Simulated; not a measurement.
Crystal pulling from the melt: segregation, interface stability, heat balance and point-defect regime. Changing the pull rate V. Computed by a small Python program. Command: `OMP_NUM_THREADS=1 python calculate.py 3008869 3008870 out.jsonl pull sweep`. One thread of a shared host (Intel(R) Xeon(R) Processor @ 2.30GHz), about 0.03 s of CPU time with the checks.

A dilute solute; steady pulling with a flat interface unless it is found unstable.

Inputs (values chosen for the exercise, modelled on aluminium in silicon):
```
quantity                         value          unit
equilibrium coefficient k0       0.002             -
initial melt concentration C0  4.4e+19        1/cm^3
diffusivity in the melt D      0.00012        cm^2/s
kinematic viscosity nu          0.0035        cm^2/s
crystal rotation                    20           rpm
gradient in the melt G_L            18          K/cm
solid conductivity k_S            20.8       W/(m K)
melt conductivity k_L             64.7       W/(m K)
latent heat per volume L          4090        J/cm^3
melting point T_m                 1685             K
interface energy gamma            0.42         J/m^2
frozen fraction g                 0.17             -
critical ratio xi_c               0.13  mm^2/(min K)
```

Loss from the melt surface: none.

Constants: k_B = 1.380649e-23 J/K.

Method:
- delta = 1.61 D^(1/3) nu^(1/6) omega^(-1/2), omega = 2 pi rpm/60; k_eff = k0/[k0 + (1 - k0) exp(-V delta/D)] (Burton, Prim and Slichter); the melt at the interface is enriched by k_eff/k0.
- Axial profile: C_s = k_eff C0 (1 - g)^(k_eff - 1); bulk melt C_L = C_s/k_eff. Usable fraction: the g at which C_s has changed by 30 % from its first value (0.99 at most).
- k_S G_S = k_L G_L + L V; the largest rate for this G_S, with G_L = 0, is k_S G_S/L. Voronkov: the crystal grows vacancy-rich if V/G_S > xi_c and interstitial-rich if below; at fixed G_L the neutral rate solves V = xi_c G_S(V).
- Liquidus slope per concentration (van 't Hoff): |m| = k_B T_m^2 (1 - k0)/L. Solute gradient at the interface: G_C = (V/D) C_s (1 - k0)/k0. Constitutional supercooling sets in when |m| G_C > G_L. Critical C_s from the equality.
- Mullins-Sekerka for a thick solute layer: a ripple of wave number w grows if S(w) = -Gam w^2 - G* + |m| G_C (w* - V/D)/(w* - (1 - k0) V/D) > 0, Gam = gamma T_m/L, G* = (k_S G_S + k_L G_L)/(k_S + k_L), w* = V/(2D) + sqrt((V/(2D))^2 + w^2).
- The critical C_s is that at which the maximum of S over w is zero.

One run for each value; columns: (1) pull rate V (mm/min); (2) k_eff; (3) V/G_S (mm^2/(min K)); (4) critical C_s (1/cm^3); (5) critical C_s, Mullins-Sekerka (1/cm^3); (6) gradient in the solid G_S (K/cm):
```
(1)         (2)      (3)         (4)         (5)     (6)
0.10  0.0020602  0.01687  2.7153e+18  4.2311e+18   59.27
0.15  0.0020909  0.02463  1.8102e+18  2.8611e+18   60.91
0.23  0.0021411  0.03620  1.1806e+18  1.9081e+18   63.53
0.36  0.0022252  0.05311  7.5424e+17  1.2628e+18   67.79
0.55  0.0023540  0.07431  4.9369e+17  8.6835e+17   74.02
0.84  0.0025652  0.10058  3.2325e+17  6.1034e+17   83.52
1.30  0.0029396  0.13185  2.0887e+17  4.3719e+17   98.59
2.00  0.0036163  0.16456  1.3576e+17  3.2654e+17  121.54
3.00  0.0048606  0.19442  9.0509e+16  2.5806e+17  154.31
```

Describe and explain the trends.

Over the rows, k_eff rises from 0.00206 to 0.00486 (exponent d ln y / d ln x 0.037 between the first rows and 0.73 between the last); V/G_S (mm^2/(min K)) rises from 0.0169 to 0.194 (exponent d ln y / d ln x 0.93 between the first rows and 0.41 between the last); critical C_s (1/cm^3) falls from 2.72e18 to 9.05e16 (exponent d ln y / d ln x about -1.0 throughout). The exponent of critical C_s stays at -1: G_C is proportional to V. V/G_S grows more slowly than V because latent heat steepens G_S; its ceiling is k_S/L = 0.305 mm^2/(min K). It passes xi_c between 0.840 and 1.30 mm/min.

Caution (all rows): the onset wavelength exceeds the stirred boundary layer, so flow cuts off the solute field assumed in this theory.

Extremes, crossings and ranges named in words are read from the listed rows.
